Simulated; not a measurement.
Worked calculation: speciation in dilute and buffered hydrofluoric acid, oxide etch rate and bath loading. Computed by a small Python program that keeps every step. Command: `OMP_NUM_THREADS=1 python calculate.py 3120164 3120165 out.jsonl hfetch walk`. One thread of a shared host (Intel(R) Xeon(R) Processor @ 2.30GHz), about 0.01 s of CPU time with the checks. Intermediate numbers are printed to about 5 digits and carried at full precision; extremes and crossings named in words are read from the listed rows.

Concentrations stand for activities, NH4+ and Cl- are spectators, and water ionisation is neglected. H, F and HF2 denote the ions H+, F- and HF2-. The base temperature is 298 K.

Inputs (values chosen for the exercise, of the order of those for thermal oxide at room temperature):
```
quantity                            value            unit
HF added                              1.4           mol/L
NH4F added                           0.48           mol/L
HCl added                               0           mol/L
K1 = [H][F]/[HF]                 0.000733           mol/L
K2 = [HF2]/([HF][F])                  4.4           L/mol
K3 = [H2F2]/[HF]^2                      0           L/mol
rate constant of neutral HF k_a        17  nm L/(min mol)
rate constant of HF2 k_b               48  nm L/(min mol)
activation energy                    0.41              eV
temperature error                       3               K
oxide removed per wafer               8.5              nm
wafer diameter                         30              cm
bath volume                            40               L
wafers processed                     1000               -
```

Constants: k_B = 8.617333262e-05 eV/K.

## One trial

Fluoride balance: [HF] + [F] + 2 [HF2] + 2 [H2F2] = HF added + NH4F added. Acid balance: [H] + [HF] + [HF2] + 2 [H2F2] = HF added + HCl added. For a trial [H], [HF] = [H][F]/K1, and the fluoride balance is a quadratic in [F]. Take pH = 3. The residual is the left side of the acid balance less the right.

[F] = 0.30932 mol/L

[HF] = 0.42199 mol/L

[HF2] = 0.57434 mol/L

[H2F2] = 0 mol/L

residual = -0.40266 mol/L

The residual is negative, so the pH lies below 3.

## Bisection in pH

Ten halvings of the interval from -1 to 7; a positive residual moves the lower end up.

Steps:
```
step       low      high  trial pH  residual (mol/L)
1     -1.00000  7.000000    3.0000       -4.0266e-01
2     -1.00000  3.000000    1.0000        4.7612e-01
3      1.00000  3.000000    2.0000        4.4473e-02
4      2.00000  3.000000    2.5000       -1.8626e-01
5      2.00000  2.500000    2.2500       -7.2143e-02
6      2.00000  2.250000    2.1250       -1.3956e-02
7      2.00000  2.125000    2.0625        1.5260e-02
8      2.06250  2.125000    2.0938        6.4817e-04
9      2.09375  2.125000    2.1094       -6.6552e-03
10     2.09375  2.109375    2.1016       -3.0038e-03
```

## Equilibrium

The root is refined to 1e-13 in pH = -log10 [H].

pH = 2.0951

[F] = 0.090768 mol/L

[HF] = 0.99470 mol/L

[HF2] = 0.39726 mol/L

[H2F2] = 0 mol/L

The largest share of the fluorine, 53 %, is in HF. Caution: at ionic strengths above about 0.5 mol/L activities differ much from concentrations, so pH and rates are only indicative.

## Etch rate

Rate = k_a ([HF] + 2 [H2F2]) + k_b [HF2], an empirical two-term form. Time = oxide/rate; a temperature error changes the rate by exp((E_a/k_B)(1/298 - 1/(298 + error))) - 1.

etch rate = 35.979 nm/min

share of HF2 in the rate = 53.000 %

etch time = 14.175 s

rate change from the temperature error = 17.249 %

## Trading HF for NH4F at fixed fluoride

Total fluoride is held at HF + NH4F added, without HCl; x is the share added as HF.

Against x:
```
x         pH  [F] (mol/L)  [HF] (mol/L)  [HF2] (mol/L)  rate (nm/min)
0.05  5.3221       1.7031        0.0111        0.08293          4.169
0.15  4.6603       1.3565        0.0405        0.24151         12.281
0.30  4.0062       0.8691        0.1169        0.44701         23.444
0.40  3.5810       0.5865        0.2100        0.54178         29.575
0.50  3.1366       0.3631        0.3616        0.57766         33.875
0.60  2.6941       0.2114        0.5834        0.54262         35.963
0.75  2.0737       0.0878        1.0109        0.39062         35.936
0.90  1.4479       0.0301        1.4628        0.19357         34.159
1.00  0.9909       0.0121        1.6879        0.08999         33.014
```

[HF2] is largest at x = 0.5 and the rate at x = 0.6 among these rows; HF2 needs both HF and F. At its best the mixture etches 1.09 times as fast as HF alone.

## Bath loading

Loading: SiO2 + 6 HF -> 2 H + SiF6(2-) + 2 H2O. With y mol/L of oxide dissolved, 6 y of fluoride is bound and 4 y of acid is used up: the balances use fluoride - 6 y and acid - 4 y. y = wafers x area x thickness x 0.03745 mol/cm^3/volume, one face of each wafer.

oxide dissolved y = 0.56253 mmol/L

pH after loading = 2.0951

rate after loading = 35.909 nm/min

change of the rate = -0.19316 %

Checks made by the program: charge balance [H] + [NH4] = [F] + [HF2] + [Cl] (relative difference below 1e-10).
